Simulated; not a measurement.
Leakage through a gate insulator: direct, Fowler-Nordheim, trap-assisted and Poole-Frenkel currents. From Poole-Frenkel bound J_PF back to temperature T. Computed by a small Python program. Command: `OMP_NUM_THREADS=1 python calculate.py 3022419 3022420 out.jsonl oxideleak inv`. One thread of a shared host (Intel(R) Xeon(R) Processor @ 2.30GHz), about 0.02 s of CPU time with the checks.

Electrons enter from the cathode Fermi level at x = 0; the conduction band of the insulator lies phi_b - e F x above it, F = V/t. WKB exponents use a parabolic band with mass m.

Inputs (values chosen for the exercise, with an insulator like HfO2): thickness t = 7 nm; optical constant eps_opt = 4.03; voltage across the insulator V = 1.4 V; trap depth phi_t = 0.95 eV; trap density N_t = 2.3e+18 cm^-3; attempt rate nu_0 = 1e+13 1/s.

Constants: e = 1.602176634e-19 C; eps_0 = 8.8541878128e-12 F/m; k_B = 8.617333262e-05 eV/K.

Method. Poole-Frenkel emission over the lowered barrier of a charged trap: lowering sqrt(e F/(pi eps_opt eps_0)); J_PF = e N_t^(2/3) nu_0 exp(-(phi_t - lowering)/k_B T), one sheet of traps emitting with supply unlimited (an upper bound).

Question. A run gave the result below. Find the temperature T, known to lie between 270 and 540 K.

Poole-Frenkel bound J_PF = 4.422806 A/cm^2

Answer.

Each step takes the trial c = (a f_b - b f_a)/(f_b - f_a), f being the result less the target and a, b, c the logarithms of the listed values; c replaces end b, the old b replaces a if the sign of f changed, and otherwise f_a is halved.

Scan of the range:
```
temperature T (K)  Poole-Frenkel bound J_PF (A/cm^2)
270                                      4.93146e-02
303                                      3.44627e-01
340                                      1.94607e+00
382                                      9.24855e+00
429                                      3.68488e+01
481                                      1.24145e+02
540                                      3.71039e+02
```

False position (Illinois rule, in the logarithm of the input) inside the bracket:
```
step    end a    end b    trial  Poole-Frenkel bound J_PF (A/cm^2)
1     340.000  382.000  353.700                            3.37002
2     382.000  353.700  358.610                            4.06119
3     382.000  358.610  361.575                            4.53448
4     358.610  361.575  360.873                            4.41842
5     361.575  360.873  360.900                            4.42276
6     361.575  360.900  360.900                            4.42286
7     360.900  360.900  360.900                            4.42281
```

Poole-Frenkel bound J_PF rises at every point of a 13-point scan of the range (every second point is shown), so one value fits; it is bracketed by 340 and 382. Answer: temperature T = 360.9 K.

Caution: the film is too thin for the Poole-Frenkel picture (the lowering is a large part of the whole drop, or the traps are further apart than the film is thick), so J_PF is only nominal.
